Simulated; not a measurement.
Inside a calculation. Model: transient enhanced diffusion after implantation: plus-n interstitials, dissolving clusters and loss to the surface. Computed by a small Python program that keeps every step. Command: `OMP_NUM_THREADS=1 python calculate.py 3000637 3000638 out.jsonl ted walk`. One thread of a shared host (Intel(R) Xeon(R) Processor @ 2.30GHz), about 0.01 s of CPU time with the checks. Intermediate numbers are printed to about 6 digits and carried at full precision; extremes and crossings named in words are read from the listed rows.

The implant leaves n Q interstitials in clusters at depth R_p. While clusters last they hold the free interstitials at a supersaturation S = C_I/C_I*; interstitials drain to the surface, and the part f_I of the dopant diffusion that uses interstitials speeds up in proportion to S.

Inputs (values chosen for the exercise, modelled on boron in silicon):
```
quantity,value,unit
dopant prefactor D0,1.1,cm^2/s
dopant activation energy E,3.47,eV
interstitial share f_I of the diffusion,0.95,-
prefactor of D_I C_I*,1.6e+26,1/(cm s)
activation energy of D_I C_I*,4.9,eV
prefactor S0 of the supersaturation,0.00013,-
energy E_S of the supersaturation,1.69,eV
implant dose Q,1.4e+13,1/cm^2
interstitials kept per ion n,1,-
depth of the damage R_p,12,nm
surface recombination length L_s,1.4,nm
starting width of the dopant profile sigma_0,7.3,nm
anneal (peak) temperature T,775,C
hold time t,110,s
```

Anneal: isothermal.

Constants: k_B = 8.617333262e-05 eV/K.

## Rates at the anneal temperature

D* = D0 exp(-E/(k_B T)); D_I C_I* = P0 exp(-E_I/(k_B T)); S = 1 + S0 exp(E_S/(k_B T)); flux to the surface J = D_I C_I* (S - 1)/(R_p + L_s); D/D* = f_I S + (1 - f_I)/S, taking vacancies as depleted to 1/S. 1 nm = 1e-7 cm. Temperatures in kelvin are T(C) + 273.15.

equilibrium diffusivity D* = 2.27368e-17 cm^2/s

D_I C_I* = 440.194 1/(cm s)

supersaturation S = 17375.1

flux J = 5.70746e+12 1/(cm^2 s)

enhancement D/D* = 16506.4

## Duration and total effect at this temperature

The clusters last tau = n Q/J. If they dissolve fully at this T, the extra budget is (D/D* - 1) D* tau.

duration tau = 2.45293 s

extra budget if complete = 9.20535e-13 cm^2

For f_I S well above 1 this is f_I n Q (R_p + L_s) D*/(D_I C_I*) = 9.21e-13 cm^2, which does not depend on S.

## The anneal

Isothermal: T is constant for the time t. Integrate dN/dt = -J while N > 0 from N = n Q, and d(Dt)/dt = D* (D/D*) while N > 0, D* afterwards; sigma^2 = sigma_0^2 + 2 (Dt).

budget (Dt) with the transient = 9.23036e-13 cm^2

budget without it = 2.50105e-15 cm^2

share of interstitials left = 0

final width sigma = 15.4239 nm

width without the transient = 7.33418 nm

The clusters are gone before the end. The budget is 369 times the equilibrium one. Caution: a constant S is a simplification: real clusters ripen, so S falls during the anneal; extrinsic diffusion, dopant clustering and the effect of the surface on the dopant profile are ignored.

## Complete anneals at different temperatures

Each row is isothermal and lasts just tau = n Q/J; total budget D* (D/D*) tau, equilibrium part D* tau; sigma^2 = sigma_0^2 + 2 (Dt).

Removing all clusters:
```
T (C),S,tau (s),total budget (cm^2),equilibrium part (cm^2),sigma (nm)
700,7.34804e+04,3.79501e+01,3.11861e-12,4.46752e-17,26.0195
750,2.74455e+04,5.84545e+00,1.35539e-12,5.19838e-17,18.0102
800,1.12367e+04,1.07183e+00,6.36652e-13,5.96400e-17,13.4395
850,4.98159e+03,2.28572e-01,3.19879e-13,6.75919e-17,10.8289
900,2.36734e+03,5.56066e-02,1.70452e-13,7.57912e-17,9.3477
950,1.19580e+03,1.51852e-02,9.56446e-14,8.41932e-17,8.5099
1000,6.37542e+02,4.59187e-03,5.61800e-14,9.27576e-17,8.0328
1050,3.56652e+02,1.51991e-03,3.43724e-14,1.01448e-16,7.7566
1100,2.08317e+02,5.45271e-04,2.18148e-14,1.10231e-16,7.5930
```

tau falls by a factor 70000 from the first row to the last, with an activation energy near E_I - E_S = 3.21 eV. The total budget goes from 3.12e-12 to 2.18e-14 cm^2: a hotter anneal gives less diffusion, as D*/(D_I C_I*) falls with an energy E_I - E = 1.43 eV. This is why damage is removed hot and fast.

Checks made by the program: budget against direct integration (relative difference below 1e-10).
